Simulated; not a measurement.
From one set of inputs to another, one input at a time: deep trap from a strong local potential in a two-band host (Koster-Slater model with semi-elliptic bands). Computed by a small Python program. Command: `OMP_NUM_THREADS=1 python calculate.py 3016340 3016341 out.jsonl deeptrap ladder`. One thread of a shared host (Intel(R) Xeon(R) Processor @ 2.30GHz), about 0.02 s of CPU time with the checks.

The valence band spans -2 W_v to 0 and the conduction band E_g to E_g + 2 W_c. The orbital at the impurity site has weight f_v in the valence band and 1 - f_v in the conduction band, each spread as a semi-ellipse (2/(pi W^2)) sqrt(W^2 - x^2) about the band centre. The impurity adds U to this orbital. Spin is left out.

The inputs printed are set A. Inputs not listed in the table keep their values of set A, so the rows need not describe a real material.

Inputs (values chosen for the exercise, with a gap close to that of GaN): gap E_g = 3.51 eV; half-width of the valence band W_v = 2.8 eV; half-width of the conduction band W_c = 5.3 eV; valence weight f_v of the site orbital = 0.51; impurity potential U = -11.4 eV.

Impurity: attractive, donor-like.

Method:
- In the gap G(E) = f_v (2/W_v^2)[x - sqrt(x^2 - W_v^2)] - (1 - f_v)(2/W_c^2)[y - sqrt(y^2 - W_c^2)], x = E + W_v, y = E_g + W_c - E.
- G falls across the gap from G(0) to G(E_g). A repulsive U binds if U > 1/G(0), an attractive one if U < 1/G(E_g); the vacancy level (U infinite) solves G(E) = 0 (bisection).
- The trap level solves G(E) = 1/U (bisection). With D = -dG/dE = D_v + D_c, D_v = f_v (2/W_v^2)[x/sqrt(x^2 - W_v^2) - 1] and D_c = (1 - f_v)(2/W_c^2)[y/sqrt(y^2 - W_c^2) - 1], the weight on the impurity orbital is 1/(U^2 D) and the conduction-band character is D_c/D.

Each row keeps all changes above it:
```
input moved                                  from     to  weight on the impurity orbital  vacancy level (eV)  conduction-band character
set A                                           -      -                         0.01503               2.564                     0.9704
impurity potential U (eV)                   -11.4  -22.4                         0.02108               2.564                     0.8227
half-width of the valence band W_v (eV)       2.8    2.1                         0.01644               2.777                     0.8389
gap E_g (eV)                                 3.51   5.42                         0.03279               3.888                     0.8163
valence weight f_v of the site orbital       0.51   0.55                         0.02478               4.269                     0.8604
half-width of the conduction band W_c (eV)    5.3    2.5                         0.03158               3.304                     0.7543
```

Weight on the impurity orbital goes from 0.0150 to 0.0316, a factor 2.10 in all. The largest single move comes from gap E_g (a factor 1.99), and valence weight f_v of the site orbital works against it (a factor 0.756). Vacancy level goes from 2.56 to 3.30, a factor 1.29 in all. The largest single move comes from gap E_g (a factor 1.40), and half-width of the conduction band W_c works against it (a factor 0.774). Conduction-band character goes from 0.970 to 0.754, a factor 0.777 in all. The largest single move comes from impurity potential U (a factor 0.848), and valence weight f_v of the site orbital works against it (a factor 1.05). The single moves hold for this order of the switches; the total does not depend on the order.

Extremes, crossings and ranges named in words are read from the listed rows.
